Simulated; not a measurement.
From time constant tau back to precipitate density N: diffusion-limited precipitation (Ham) of oxygen in silicon, with curvature and internal gettering. Computed by a small Python program. Command: `OMP_NUM_THREADS=1 python calculate.py 3010902 3010903 out.jsonl oxyprecip inv`. One thread of a shared host (Intel(R) Xeon(R) Processor @ 2.30GHz), about 0.02 s of CPU time with the checks.

N equal spheres grow from a supersaturated solution; each draws the steady flux of an isolated sphere, and the matrix concentration C falls as they grow.

Inputs (values chosen for the exercise, modelled on interstitial oxygen and iron in Czochralski silicon): oxygen concentration C0 = 5.5e+17 1/cm^3; solubility prefactor = 9.2e+22 1/cm^3; solubility energy = 1.51 eV; diffusion prefactor = 0.11 cm^2/s; diffusion energy = 2.51 eV; oxygen density in the precipitate C_p = 4.6e+22 1/cm^3; interface energy gamma = 0.29 J/m^2; starting radius r0 = 3.7 nm; temperature T = 925 C; time t = 19 h.

Constants: k_B = 8.617333262e-05 eV/K; k_B = 1.380649e-23 J/K.

Method:
- C* and D are prefactor x exp(-energy/(k_B T)); S = C0/C*; capillary length l = 2 gamma/(C_p k_B T); critical radius r_c = l/ln S (strain ignored).
- Temperatures in kelvin are T(C) + 273.15.
- Final radius without curvature: r_f = (r0^3 + 3 (C0 - C*)/(4 pi N C_p))^(1/3); time constant tau = 1/(4 pi N D r_f). Early law: r^2 = r0^2 + 2 D t (C0 - C*)/C_p.

Question. A run gave the result below. Find the precipitate density N, known to lie between 9.9e+07 and 1.9e+08 1/cm^3.

time constant tau = 2008.394 h

Answer.

Each step takes the trial c = (a f_b - b f_a)/(f_b - f_a), f being the result less the target and a, b, c the logarithms of the listed values; c replaces end b, the old b replaces a if the sign of f changed, and otherwise f_a is halved.

Scan of the range:
```
precipitate density N (1/cm^3)  time constant tau (h)
9.90e+07                                      2453.84
1.10e+08                                      2287.40
1.23e+08                                      2123.24
1.37e+08                                      1976.01
1.53e+08                                      1835.73
1.70e+08                                      1711.21
1.90e+08                                      1588.91
```

False position (Illinois rule, in the logarithm of the input) inside the bracket:
```
step        end a        end b        trial  time constant tau (h)
1     1.23000e+08  1.37000e+08  1.33790e+08                2007.49
2     1.23000e+08  1.33790e+08  1.33616e+08                2009.23
3     1.33790e+08  1.33616e+08  1.33700e+08                2008.39
4     1.33616e+08  1.33700e+08  1.33700e+08                2008.39
```

Time constant tau falls at every point of a 13-point scan of the range (every second point is shown), so one value fits; it is bracketed by 1.23e8 and 1.37e8. The scan shows a pure power law with exponent -0.6667, so scaling from any one row also gives the answer directly. Answer: precipitate density N = 1.337e8 1/cm^3.
